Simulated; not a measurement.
Gas equilibrium in the Si-H-Cl system over solid silicon: deposition, etching and selectivity: one step, computed by a small program.

Ideal gas over pure silicon; species H2, HCl, SiCl4, SiHCl3, SiH2Cl2, SiCl2; Cl2 and SiH4 are negligible. Pressures in bar.

Question. Equilibrium constants. K_i = exp[-(dH_i - T dS_i)/(R T)]. Eliminating Cl2 with HCl, a species SiH_a Cl_c has p = K_i K_HCl^(-c) p(HCl)^c p(H2)^((a - c)/2) =: Q_i p(HCl)^c p(H2)^((a - c)/2).

Inputs (values chosen for the exercise, modelled on the Si-H-Cl system): temperature T = 1040 K.

Silicon source: SiH2Cl2.

dH of formation from Si, H2, Cl2 (kJ/mol): HCl -94.19, SiCl4 -658.6, SiHCl3 -500.6, SiH2Cl2 -326.5, SiCl2 -171.8

dS of formation (J/(mol K)): HCl 6.02, SiCl4 -129, SiHCl3 -106, SiH2Cl2 -93.4, SiCl2 35.2

Constants: R = 8.314462618 J/(mol K).

Give: log10 K_i; log10 Q_i.

Answer.

log10 K_i: HCl 5.05, SiCl4 26.34, SiHCl3 19.61, SiH2Cl2 11.52, SiCl2 10.47

log10 Q_i: SiCl4 6.159, SiHCl3 4.470, SiH2Cl2 1.430, SiCl2 0.377

The run behind this took 0.51 s (wall time) on one thread of Intel Xeon at 2.3 GHz. The host was shared with other jobs.
